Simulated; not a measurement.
Diffusion-limited precipitation (Ham) of oxygen in silicon, with curvature and internal gettering. From radius r back to time t. Computed by a small Python program. Command: `OMP_NUM_THREADS=1 python calculate.py 3019814 3019815 out.jsonl oxyprecip inv`. One thread of a shared host (Intel(R) Xeon(R) Processor @ 2.30GHz), about 0.05 s of CPU time with the checks.

N equal spheres grow from a supersaturated solution; each draws the steady flux of an isolated sphere, and the matrix concentration C falls as they grow.

Inputs (values chosen for the exercise, modelled on interstitial oxygen and iron in Czochralski silicon):
```
quantity                                 value    unit
oxygen concentration C0                6.1e+17  1/cm^3
solubility prefactor                   9.9e+22  1/cm^3
solubility energy                         1.53      eV
diffusion prefactor                       0.15  cm^2/s
diffusion energy                          2.55      eV
oxygen density in the precipitate C_p  4.6e+22  1/cm^3
interface energy gamma                    0.36   J/m^2
precipitate density N                  5.7e+08  1/cm^3
starting radius r0                         2.6      nm
temperature T                             1000       C
```

Constants: k_B = 8.617333262e-05 eV/K; k_B = 1.380649e-23 J/K.

Method:
- C* and D are prefactor x exp(-energy/(k_B T)); S = C0/C*; capillary length l = 2 gamma/(C_p k_B T); critical radius r_c = l/ln S (strain ignored).
- Temperatures in kelvin are T(C) + 273.15.
- dr/dt = D (C - C* exp(l/r))/(C_p r), C = C0 - (4 pi/3) N C_p (r^3 - r0^3), integrated adaptively (tolerance 1e-10); oxygen precipitated = C0 - C, its share of the excess = (C0 - C)/(C0 - C*).

Problem. A run gave the result below. Find the time t, known to lie between 3.1 and 7.6 h.

radius r = 20.46615 nm

Solution.

Each step takes the trial c = (a f_b - b f_a)/(f_b - f_a), f being the result less the target and a, b, c the logarithms of the listed values; c replaces end b, the old b replaces a if the sign of f changed, and otherwise f_a is halved.

Scan of the range:
```
time t (h)  radius r (nm)
3.10              17.5585
3.60              18.9012
4.18              20.3485
4.85              21.9020
5.64              23.6027
6.54              25.4016
7.60              27.3685
```

False position (Illinois rule, in the logarithm of the input) inside the bracket:
```
step    end a    end b    trial  radius r (nm)
1     4.18000  4.85000  4.22731        20.4621
2     4.85000  4.22731  4.22894        20.4660
3     4.85000  4.22894  4.22905        20.4663
4     4.22894  4.22905  4.22900        20.4661
```

Radius r rises at every point of a 13-point scan of the range (every second point is shown), so one value fits; it is bracketed by 4.18 and 4.85. Answer: time t = 4.229 h.
